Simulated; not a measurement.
# Charge stability of a double quantum dot, constant-interaction model with a charge sensor: effects of single changes

Capacitance matrix C = [[C1, -Cm], [-Cm, C2]], C1 = G1 + X1 + Cm + L1, C2 = G2 + X2 + Cm + L2. Gate charges n1 = (G1 V1 + X1 V2)/q, n2 = (X2 V1 + G2 V2)/q. The state (N1, N2) has U = (1/2) d^T E d with d = (N1 - n1, N2 - n2) and E = q^2 C^(-1). Leads at 0 V; no tunnel coupling, spin or level spacing. The sensor reads s1 <N1> + s2 <N2>.

Inputs (values chosen for the exercise): gate 1 to dot 1 G1 = 2.9 aF; gate 2 to dot 2 G2 = 3.4 aF; gate 2 to dot 1 X1 = 0.37 aF; gate 1 to dot 2 X2 = 0.14 aF; between the dots Cm = 3.6 aF; dot 1 to leads and ground L1 = 16 aF; dot 2 to leads and ground L2 = 16 aF; sensor weight of dot 1 s1 = 0.92; sensor weight of dot 2 s2 = 0.35; temperature T = 2.8 K; voltage of gate 2 V2 = 48.4 mV.

Constants: q = 1.602176634e-19 C, kB = 1.380649e-23 J/K, Vt = kB T/q. Results are converted to the units shown.

Each table varies one quantity; the others keep the values above.

## From two dots to one

The states (0,0), (1,0), (0,1) meet where E n = (EC1/2, EC2/2), and (1,1), (1,0), (0,1) where E n = (EC1/2 + ECm, EC2/2 + ECm); the gate voltages follow from n.

From two dots to one:
```
Cm (aF)	EC1 (meV)	ECm (meV)	ECm/EC1	separation of the triple points in n1 + n2
0.12	8.263	0.05044	0.006104	0.01222
0.31	8.185	0.1278	0.01562	0.03096
0.75	8.014	0.2962	0.03696	0.07176
1.9	7.629	0.6761	0.08862	0.1638
4.6	6.968	1.328	0.1906	0.3216
11	6.090	2.194	0.3602	0.5313
28	5.205	3.066	0.5890	0.7427
69	4.644	3.619	0.7793	0.8767
170	4.354	3.905	0.8969	0.9460
```

Read the table: what changes, and by how much?

ECm/EC1 rises from 0.00610 to 0.897 (it equals Cm/C2), and the separation rises from 0.0122 to 0.946. Zero means a square lattice of independent dots; 1 means parallel lines one electron apart, as for a single large dot. EC1 falls from 8.26 to 4.35 meV.

## A scan of gate 1

Same model as above.

Thermal means over all states within two electrons of the gate charges.

A scan of gate 1:
```
V1 (mV)	<N1>	<N2>	sensor	N1 of the ground state	N2 of the ground state
35.9	0.9997	1.0000	1.2697	1	1
46.1	1.0000	1.0000	1.2700	1	1
56.3	1.0000	1.0000	1.2700	1	1
66.5	1.0061	1.0000	1.2756	1	1
76.6	1.5947	1.0000	1.8172	2	1
86.8	1.9973	1.0000	2.1875	2	1
97	2.0000	1.0000	2.1900	2	1
107	2.0000	1.0000	2.1900	2	1
117	2.0006	1.0001	2.1906	2	1
128	2.1852	1.0001	2.3605	2	1
138	2.9810	1.0000	3.0926	3	1
148	2.9999	1.0000	3.1099	3	1
158	3.0000	1.0000	3.1100	3	1
```

What does the comparison show?

The ground state changes 2 time(s) between the rows listed: (1,1) to (2,1); (2,1) to (3,1). Adding to dot 1 moves the sensor by s1 = 0.92, adding to dot 2 by s2 = 0.35, and a shift from dot 2 to dot 1 by 0.570. Far from triple points dot 1 gains an electron about every q/(G1 + X2 Cm/C2) = 54.8 mV.

Numbers from a small program (`OMP_NUM_THREADS=1 python calculate.py 2470023 2470024 out.jsonl`; about 0.01 s on one thread of a shared Intel Xeon 2.30GHz).
